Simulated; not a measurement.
# Low-temperature mobility of a two-dimensional electron gas with static screening, step by step

A worked calculation. Computed by a small Python program that keeps every step. Command: `OMP_NUM_THREADS=1 python calculate.py 3020257 3020258 out.jsonl twodeg walk`. One thread of a shared host (Intel(R) Xeon(R) Processor @ 2.30GHz), about 0.01 s of CPU time with the checks. Intermediate numbers are printed to about 5 digits and carried at full precision; extremes and crossings named in words are read from the listed rows.

One subband is filled, the gas is degenerate and scatters at the Fermi circle; one permittivity serves on both sides of the interface. All formulas are in SI units, masses times m_0. Piezoelectric and polar phonons are left out, and n_s is taken as set by a gate, independent of N_i.

Inputs (values chosen for the exercise, modelled on a GaAs heterojunction):
```
quantity                                        value    unit
in-plane mass m                                0.0648     m_0
mass across the layer m_z                      0.0692     m_0
permittivity eps                                 12.7       -
valley degeneracy g_v                               1       -
sheet density n_s                             3.7e+11  1/cm^2
depletion charge N_d                          2.9e+10  1/cm^2
roughness height Delta                           0.37      nm
correlation length Lambda                         4.8      nm
remote charge density N_i                     1.2e+11  1/cm^2
distance d of the charges from the interface      2.6      nm
density rho                                      5320  kg/m^3
sound velocity v_l                               5110     m/s
deformation potential D_A                          11      eV
temperature T                                     4.2       K
```

Wave function: Fang-Howard. Roughness spectrum: exponential.

Constants: m_0 = 9.1093837015e-31 kg; e = 1.602176634e-19 C; eps_0 = 8.8541878128e-12 F/m; hbar = 1.054571817e-34 J s; k_B = 1.380649e-23 J/K.

## Fermi circle, screening and layer thickness

k_F = sqrt(2 pi n_s/g_v); E_F = hbar^2 k_F^2/(2 m); q_TF = g_v m e^2/(2 pi eps eps_0 hbar^2); Fang-Howard parameter b = [12 m_z e^2 (N_d + 11 n_s/32)/(eps eps_0 hbar^2)]^(1/3), mean depth 3/b; effective field F = e (N_d + n_s/2)/(eps eps_0).

k_F = 0.15247 1/nm

E_F = 13.669 meV

q_TF = 0.19284 1/nm

b = 0.28945 1/nm

mean depth = 10.364 nm

effective field F = 0.030491 MV/cm

q_TF/(2 k_F) = 0.63: screening is weak for back-scattering.

## The integrands at a few angles

Form factors with u = q/b: screening G(q) = [1 + 9u/8 + 3u^2/8]/(1 + u)^3, remote charge P(q) = exp(-q d)/(1 + u)^3. Dielectric function eps(q) = 1 + q_TF G(q)/q, with q = 2 k_F sin(theta/2). Roughness: <|U|^2> = (e F)^2 S(q), S = pi Delta^2 Lambda^2/(1 + q^2 Lambda^2/2)^(3/2). Remote charges: <|U|^2> = N_i [e^2 P(q)/(2 eps eps_0 q)]^2. The last two columns are (m/(pi hbar^3)) <|U|^2>/eps(q)^2.

Integrands (1e9/(s rad)):
```
theta (degrees)  q (1/nm)        G  eps(q)  roughness  remote charges
5                 0.01330  0.91977  14.335      0.184      4.9097e+03
15                0.03980  0.78933   4.824      1.584      2.5493e+03
30                0.07893  0.64746   2.582      5.122      9.4161e+02
60                0.15247  0.47674   1.603     10.329      1.4982e+02
90                0.21563  0.38512   1.344     11.015      3.4404e+01
135               0.28173  0.31887   1.218      9.637      8.3207e+00
180               0.30494  0.30041   1.190      8.976      5.1948e+00
```

## Interface roughness

1/tau_t = (m/(pi hbar^3)) int_0^pi (1 - cos theta) <|U|^2>/eps(q)^2 dtheta; the quantum rate 1/tau_q drops the factor (1 - cos theta); 200 Gauss-Legendre points in s with theta = pi s^2, s from 0 to 1; mu = e tau_t/m.

tau_t, roughness = 32.754 ps

tau_q, roughness = 37.948 ps

roughness mobility = 8.8903e+05 cm^2/(V s)

tau_t/tau_q, roughness = 0.86314

k_F Lambda = 0.73: the roughness is short against the Fermi wavelength and scatters through large angles.

## Remote charges

The formulas are those given above.

tau_t, charges = 6.7615 ps

tau_q, charges = 0.54508 ps

remote-charge mobility = 1.8352e+05 cm^2/(V s)

tau_t/tau_q, charges = 12.405

With D = d + 3/b = 13.0 nm, k_F D = 1.98 and q_TF D = 2.50. When both are large, only small angles survive the factor exp(-2 q D) and tau_t/tau_q tends to (2 k_F D)^2, here 15.6, close to the computed ratio.

## Acoustic phonons

Unscreened deformation potential in equipartition: 1/tau = m D_A^2 k_B T I/(rho v_l^2 hbar^3), I = int |psi|^4 dz = 3 b/16 for the Fang-Howard function (used for both wave-function options); mu = e tau/m. Bloch-Grueneisen temperature T_BG = 2 hbar v_l k_F/k_B.

acoustic mobility = 7.6638e+06 cm^2/(V s)

T_BG = 11.902 K

Caution: T is below the Bloch-Grueneisen temperature T_BG, so equipartition fails: the acoustic mobility is only a lower bound and the acoustic share of 1/mu is overstated.

## All together

At the Fermi circle the rates add, so 1/mu is the sum; sheet resistance 1/(n_s e mu); mean free path hbar k_F mu/e; the quantum time adds the rates 1/tau_q, with the isotropic acoustic rate e/(m mu).

Mobilities:
```
process           mu (cm^2/(V s))  share of 1/mu (%)
roughness              8.8903e+05             16.778
remote charges         1.8352e+05             81.276
acoustic phonons       7.6638e+06             1.9463
```

mobility mu = 1.4916e+05 cm^2/(V s)

sheet resistance = 113.09 ohm

mean free path = 1496.9 nm

Dingle ratio tau_t/tau_q = 10.246

The largest single share of 1/mu (81 %) belongs to remote charges: they are many or near enough that screening leaves their potential the strongest. The Dingle ratio of 10.2 marks small-angle scattering by a smooth potential.

Checks made by the program: angular integral against adaptive quadrature (relative difference below 1e-10).
